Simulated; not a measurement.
Inside a calculation: short-period [001] superlattice in sp3s* tight binding. Values are carried at full precision from step to step, so a last printed digit may differ when a step is redone from the rounded ones.

sp3s* tight binding, nearest neighbours only: anion (a) at 0, cation (c) at a/4 (1,1,1), orbitals s, px, py, pz, s* on each; k in units of 2 pi/a. With phases e_j = exp(i (pi/2) k.n_j) for n = (1,1,1), (1,-1,-1), (-1,1,-1), (-1,-1,1): g0 = (e1+e2+e3+e4)/4, g1 = (e1+e2-e3-e4)/4, g2 = (e1-e2+e3-e4)/4, g3 = (e1-e2-e3+e4)/4. The diagonal holds the levels Esa, Epa, Exa (s*) and Esc, Epc, Exc. Anion-cation block: <sa|sc> = Vss g0; <sa|xc> = Vsapc g1; <xa|sc> = -Vscpa g1; <xa|xc> = Vxx g0; <xa|yc> = <ya|xc> = Vxy g3, <xa|zc> = <za|xc> = Vxy g2, <ya|zc> = <za|yc> = Vxy g1; <s*a|xc> = Vxapc g1; <xa|s*c> = -Vpaxc g1; y and z take g2 and g3 in place of g1; s-s* and s*-s* vanish.

Values chosen for the exercise (A near a published set for InP, B for GaP; the strain from their mismatch of about 7 % is left out; not measured data):
```
symbol  value                                                                                          unit  meaning
pA      (-8.532, 0.872, -1.479, 4.054, 8.266, 7.055, -5.374, 1.882, 4.224, 2.221, 5.585, 3.453, 4.48)  eV    order Esa, Epa, Esc, Epc, Exa, Exc, Vss, Vxx, Vxy, Vsapc, Vscpa, Vxapc, Vpaxc
pB      (-8.117, 1.124, -2.2, 4.124, 8.536, 7.204, -7.467, 2.157, 5.134, 4.27, 6.3, 4.65, 5.101)       eV    the same for B
dEv     0.36                                                                                           eV    valence offset: Ev(B) lies this far below Ev(A)
n       2                                                                                                    monolayers of A
m       1                                                                                                    monolayers of B
```

## Band line-up of the two bulk crystals

Edges on the common scale: Ev, the conduction level at Gamma, the minimum on (kx,0,0) for kx from 0.5 to 1, and the level at X.

Edges (eV):
```
crystal       Ev   Gamma  Delta minimum       X
A         0.0000  1.4236         2.4536  2.4536
B        -0.3600  2.5165         2.0052  2.0052
```

For Gamma electrons A is the well, 1.093 eV deep; for X electrons B is, 0.448 eV deep; holes sit in A.

## Shifted levels

Planes alternate anion, cation along [001], a/4 apart; at zero in-plane momentum s, pz, s* form one block. All levels of A are shifted so that its Ev (lower root of [[Epa, Vxx], [Vxx, Epc]]) is 0, and those of B so that its Ev is -dEv. A monolayer is an anion plane and the cation plane above it; an anion between unlike cations takes the mean of the two anion levels; each bond takes the couplings of its cation. Block from an anion to the cation above: U with Vss/2 (s,s), Vsapc/2 (s,z), -Vscpa/2 (z,s), Vxx/2 (z,z), Vxapc/2 (s*,z), -Vpaxc/2 (z,s*); to the cation below: the same with the s-z and s*-z signs reversed. The cell of n + m monolayers is closed with the phase exp(2 pi i q). No spin-orbit coupling. In this block 2 (n + m) levels are filled.

Parameters in the order Esa, Epa, Esc, Epc, Exa, Exc, Vss, Vxx, Vxy, Vsapc, Vscpa, Vxapc, Vpaxc. Find Ev of each set and shift the levels.

Ev before the shift (eV): A -0.0014, B -0.0033

Levels (eV):
```
plane                  s       p      s*
anion A          -8.5306  0.8734  8.2674
cation A         -1.4776  4.0554  7.0564
anion B          -8.4737  0.7673  8.1793
cation B         -2.5567  3.7673  6.8473
interface anion  -8.5022  0.8203  8.2233
```

## The matrix for n = 2, m = 1 at q = 0

Planes in the order a1, c1, a2, c2, ...; the A cations come first.

H (eV):
```
        sa1     za1     *a1     sc1     zc1     *c1     sa2     za2     *a2     sc2     zc2     *c2
sa1  -8.502       0       0  -2.687   1.111       0       0       0       0       0       0       0
za1       0   0.820       0  -2.792   0.941  -2.240       0       0       0       0       0       0
*a1       0       0   8.223       0   1.726       0       0       0       0       0       0       0
sc1  -2.687  -2.792       0  -1.478       0       0  -2.687   2.792       0       0       0       0
zc1   1.111   0.941   1.726       0   4.055       0  -1.111   0.941  -1.726       0       0       0
*c1       0  -2.240       0       0       0   7.056       0   2.240       0       0       0       0
sa2       0       0       0  -2.687  -1.111       0  -8.531       0       0  -2.687   1.111       0
za2       0       0       0   2.792   0.941   2.240       0   0.873       0  -2.792   0.941  -2.240
*a2       0       0       0       0  -1.726       0       0       0   8.267       0   1.726       0
sc2       0       0       0       0       0       0  -2.687  -2.792       0  -1.478       0       0
zc2       0       0       0       0       0       0   1.111   0.941   1.726       0   4.055       0
*c2       0       0       0       0       0       0       0  -2.240       0       0       0   7.056
sa3       0       0       0       0       0       0       0       0       0  -2.687  -1.111       0
za3       0       0       0       0       0       0       0       0       0   2.792   0.941   2.240
*a3       0       0       0       0       0       0       0       0       0       0  -1.726       0
sc3  -3.733   3.150       0       0       0       0       0       0       0       0       0       0
zc3  -2.135   1.079  -2.325       0       0       0       0       0       0       0       0       0
*c3       0   2.550       0       0       0       0       0       0       0       0       0       0

        sa3     za3     *a3     sc3     zc3     *c3
sa1       0       0       0  -3.733  -2.135       0
za1       0       0       0   3.150   1.079   2.550
*a1       0       0       0       0  -2.325       0
sc1       0       0       0       0       0       0
zc1       0       0       0       0       0       0
*c1       0       0       0       0       0       0
sa2       0       0       0       0       0       0
za2       0       0       0       0       0       0
*a2       0       0       0       0       0       0
sc2  -2.687   2.792       0       0       0       0
zc2  -1.111   0.941  -1.726       0       0       0
*c2       0   2.240       0       0       0       0
sa3  -8.502       0       0  -3.733   2.135       0
za3       0   0.820       0  -3.150   1.079  -2.550
*a3       0       0   8.223       0   2.325       0
sc3  -3.733  -3.150       0  -2.557       0       0
zc3   2.135   1.079   2.325       0   3.767       0
*c3       0  -2.550       0       0       0   6.847
```

## Levels of the small cell

Diagonalise (s, pz, s* block of a cell with n = 2, m = 1; px and py are apart). The lowest 6 levels are filled. Give the share of the cation weight of the lowest empty level that lies on the A cations, c1 and c2.

levels (eV): [-12.497, -10.367, -10.297, -5.327, -5.261, -0.108, 1.708, 2.534, 2.812, 3.043, 3.064, 4.935, 6.997, 8.238, 9.404, 9.592, 10.004, 10.546]

share on A cations = 0.812

The lowest empty level is number 7, at 1.708 eV.

## Checks

- Cell of two equal monolayers against the bulk levels at Gamma and X: they agree to 1e-10 or better.

Computed by a small Python program: `OMP_NUM_THREADS=1 python calculate.py 1480888 1480889 out.jsonl` (the numbers bound the seed that draws the inputs); one thread of a shared host (Intel(R) Xeon(R) Processor @ 2.30GHz), about 0.5 s for the whole set of steps.
